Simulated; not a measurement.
# Schottky barrier with interface states (Cowley-Sze model), image lowering and contact resistance, step by step

A worked calculation. Computed by a small Python program that keeps every step. Command: `OMP_NUM_THREADS=1 python calculate.py 3005086 3005087 out.jsonl pinning walk`. One thread of a shared host (Intel(R) Xeon(R) Processor @ 2.30GHz), about 0.01 s of CPU time with the checks. Intermediate numbers are printed to about 5 digits and carried at full precision; extremes and crossings named in words are read from the listed rows.

An n-type semiconductor under a metal. The barrier lies between the Schottky-Mott limit phi_M - chi and the Bardeen limit E_g - E_n, E_n being the neutrality level of the interface states; the space-charge term of the full Cowley-Sze expression is left out.

Inputs (values chosen for the exercise, with gap, mass and screening modelled on InP): gap E_g = 1.38 eV; electron affinity chi = 4.33 eV; metal work function phi_M = 4.83 eV; neutrality level E_n above the valence band = 0.309 eV; interface-state density D = 1.2e+13 cm^-2 eV^-1; dipole layer thickness delta = 0.17 nm; dipole layer constant eps_i = 4; dielectric constant eps_s = 12.6; electron mass m_e = 0.0783 m_0; valleys M_c = 1; donor density N = 4.9e+15 cm^-3; temperature T = 300 K; reverse bias V_r = 3.9 V.

Pinning factor from: interface states.

Constants: e = 1.602176634e-19 C; eps_0 = 8.8541878128e-12 F/m; k_B = 8.617333262e-05 eV/K; m_0 = 9.1093837015e-31 kg; k_B = 1.380649e-23 J/K; h = 6.62607015e-34 J s; hbar = 1.054571817e-34 J s.

## Pinning factor and barrier

S = 1/(1 + e^2 D delta/(eps_i eps_0)); for D per eV, e^2 D is the number e x D in SI units, with 1 cm^-2 = 1e4 m^-2. phi_B = S (phi_M - chi) + (1 - S)(E_g - E_n); the hole barrier is E_g - phi_B.

pinning factor S = 0.91551

Schottky-Mott barrier = 0.5 eV

Bardeen barrier = 1.071 eV

barrier phi_B = 0.54824 eV

hole barrier = 0.83176 eV

The contact is weakly pinned: the barrier follows the metal.

## Depletion layer and image lowering under reverse bias

N_c = 2 M_c (2 pi m_e k_B T/h^2)^(3/2); xi = E_c - E_F solves N = N_c F_1/2(-xi/k_B T) (bisection; full ionisation). F_1/2(eta) = (2/sqrt(pi)) int_0^infinity sqrt(x)/(1 + exp(x - eta)) dx, by the trapezoid rule in t = sqrt(x) with step 0.02 up to t = 12 (for eta < -12 by exp(eta) - exp(2 eta)/2^(3/2)). V_bi = phi_B - xi; W = sqrt(2 eps_s eps_0 (V_bi + V_r - k_B T/e)/(e N)); field at the metal E_m = e N W/(eps_s eps_0); image lowering sqrt(e E_m/(4 pi eps_s eps_0)).

N_c = 5.4981e+17 cm^-3

xi = 0.12195 eV

built-in voltage V_bi = 0.42629 V

depletion width W = 1105.5 nm

field E_m = 77797 V/cm

image lowering = 0.029818 eV

## Thermionic current

A* = 4 pi e m_e M_c k_B^2/h^3 (a simple valley count); J_s = A* T^2 exp(-phi/k_B T). J_0 uses phi_B; the reverse current uses phi_B less the image lowering, times 1 - exp(-V_r/k_B T).

Richardson constant A* = 9.4096 A cm^-2 K^-2

J_0 = 5.2208e-04 A/cm^2

thermionic reverse current = 0.0016544 A/cm^2

Image lowering raises the reverse current by a factor 3.17.

## Tunnelling scale and contact resistivity

E_00 = (e hbar/2) sqrt(N/(m_e eps_s eps_0)), E_0 = E_00 coth(E_00/k_B T); scaling form of the contact resistivity rho_c = (k_B/(e A* T)) exp(phi_B/E_0), which is the thermionic result when E_00 << k_B T and keeps only the leading exponential of tunnelling when E_00 >> k_B T; image lowering is left out of it.

E_00 = 0.0013085 eV

E_00/k_B T = 0.050613

E_0 = 0.025874 eV

contact resistivity rho_c = 48.629 ohm cm^2

With the usual bounds 0.5 and 5 on E_00/k_B T the regime is thermionic emission.

## Choosing the metal

The formulas are those given above.

Against work function:
```
phi_M (eV)  Schottky-Mott (eV)  phi_B (eV)  J_0 (A/cm^2)  rho_c (ohm cm^2)
4.33                      0.00      0.0905    2.5568e+04        1.0081e-06
4.53                      0.20      0.2736    2.1464e+01        1.1936e-03
4.72                      0.39      0.4475    2.5676e-02        9.9209e-01
4.92                      0.59      0.6306    2.1555e-05        1.1747e+03
5.12                      0.79      0.8137    1.8095e-08        1.3908e+06
5.32                      0.99      0.9968    1.5191e-11        1.6468e+09
5.51                      1.18      1.1708    1.8172e-14        1.3687e+12
5.71                      1.38      1.3539    1.5255e-17        1.6206e+15
```

A span of 1.38 eV in work function moves the barrier by 1.263 eV (slope S = 0.916) and rho_c by 21.2 decades. The barrier equals its Schottky-Mott value only at phi_M = chi + E_g - E_n = 5.40 eV, where the interface states are neutral.

## Doping the contact

Regimes: thermionic below E_00/k_B T = 0.5, field emission above 5.

Against doping:
```
N (cm^-3)  1e10/sqrt(N)  E_00/k_B T  rho_c (ohm cm^2)                     regime
1.00e+16     1.0000e+02  7.2305e-02        4.7724e+01        thermionic emission
1.00e+17     3.1623e+01  2.2865e-01        3.4478e+01        thermionic emission
1.00e+18     1.0000e+01  7.2305e-01        2.3269e+00  thermionic-field emission
3.00e+18     5.7735e+00  1.2524e+00        5.3454e-02  thermionic-field emission
1.00e+19     3.1623e+00  2.2865e+00        2.6940e-04  thermionic-field emission
3.00e+19     1.8257e+00  3.9603e+00        6.4357e-06  thermionic-field emission
1.00e+20     1.0000e+00  7.2305e+00        5.7341e-07             field emission
3.00e+20     5.7735e-01  1.2524e+01        1.6600e-07             field emission
1.00e+21     3.1623e-01  2.2865e+01        7.7177e-08             field emission
```

Over the thermionic rows rho_c changes by a factor 1.4 only, and then it falls fast, by 8.8 decades in all; in field emission ln rho_c is linear in 1/sqrt(N). It passes below 1e-7 ohm cm^2 at N = 1e21 cm^-3 of those listed.

Checks made by the program: charge in the layer against the field (relative difference below 1e-10).
